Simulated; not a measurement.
Inside a calculation. Model: image-sensor pixel with a pinned photodiode, signal and noise.

A small program, about 0.01 s, one thread, Intel Xeon 2.30GHz (shared host): `OMP_NUM_THREADS=1 python calculate.py 2630152 2630153 out.jsonl` Printed values are rounded.

A buried n layer between a heavily doped p+ surface layer and a p layer is emptied into a floating diffusion, read through a source follower with correlated double sampling (reset noise cancelled). One-dimensional abrupt junctions; no blooming, lag or crosstalk.

Inputs (values chosen for the exercise); material values close to those of silicon: temperature T = 300 K; band gap Eg = 1.11 eV; relative permittivity of the semiconductor eps_r = 11.7; conduction-band density of states at T Nc = 2.79e19 cm^-3; valence-band density of states at T Nv = 2.64e19 cm^-3; photodiode area A = 0.37 um^2; doping of the buried n layer Nn = 5e16 cm^-3; thickness of that layer a = 440 nm; doping of the p layer below Np = 1.7e16 cm^-3; built-in voltage Vb = 0.8 V; floating-diffusion capacitance Cf = 0.58 fF; usable swing of the floating diffusion dV = 0.6 V; source-follower gain As = 0.84; read noise at the output vn = 73 uV; absorption coefficient (light near 500 nm) al = 1.08 1/um; optical loss before the silicon Rf = 0.16; dead layer x1 = 0.08 um; depth of collection x2 = 2.5 um; generation lifetime tg = 0.0093 s; depleted depth Wd = 0.6 um; diffusion dark flux per ni^2 Jd = 6.6e6 x 1e-20 cm^4/s; gain non-uniformity pr = 1.1 %; exposure ti = 100 ms; photons on the photodiode per exposure Ph = 74.

Constants: q = 1.602176634e-19 C, kB = 1.380649e-23 J/K, Vt = kB T/q, eps0 = 8.8541878128e-14 F/cm where lengths are in cm. Results are converted to the units shown.

## Pinning voltage and diode capacity

With k = 1 + Nn/Np, the two depletion regions meet at depth x = a sqrt(k)/(1 + sqrt(k)) from the p+ side; pinning voltage Vp = q Nn x^2/(2 eps0 eps_r) - Vb. Electrons in the diode at zero bias: Nn A [a - x0 (1 + 1/sqrt(k))], x0 = sqrt(2 eps0 eps_r Vb/(q Nn)).

k = 3.94118
x = 292.608 nm
Vp = 2.51046 V
diode capacity = 4138.48 electrons

## Full well, conversion gain and read noise

Floating-diffusion limit Cf dV/q; full well FW is the smaller of the two; conversion gain CG = q As/Cf; read noise in electrons vn/CG. Reset noise sqrt(kB T Cf)/q is listed for comparison.

floating-diffusion limit = 2172.05 electrons
FW = 2172.05 electrons
CG = 232.039 uV/electron
read noise = 0.314602 electrons
reset noise = 9.67400 electrons

The floating diffusion limits the full well. Without double sampling the reset noise would be 30.7 times the read noise.

## Quantum efficiency and dark current

QE = (1 - Rf)[exp(-al x1) - exp(-al x2)]. ni = sqrt(Nc Nv) exp(-Eg/(2 Vt)), Eg in volts; dark rates ni Wd A/tg (generation) and Jd ni^2 A (diffusion).

QE = 0.714018
ni = 1.28829e10 cm^-3
generation rate = 0.307528 electrons/s
diffusion rate = 0.0405298 electrons/s

Of the light that enters, 8.3 % is lost in the dead layer and 6.7 % passes the collecting depth.

## Noise budget

Signal S = QE Ph; variance = S + dark rate x ti + (read noise)^2 + (pr S)^2; SNR = 20 log10(S/noise); dynamic range 20 log10(FW/noise at S = 0).

S = 52.8374 electrons
variances (electrons^2): photon shot 52.8374, dark shot 0.0348058, read 0.0989743, non-uniformity 0.337806
noise = 7.30130 electrons
SNR = 17.1908 dB
dynamic range = 75.4735 dB

The largest part, 99.1 % of the variance, is photon shot noise.
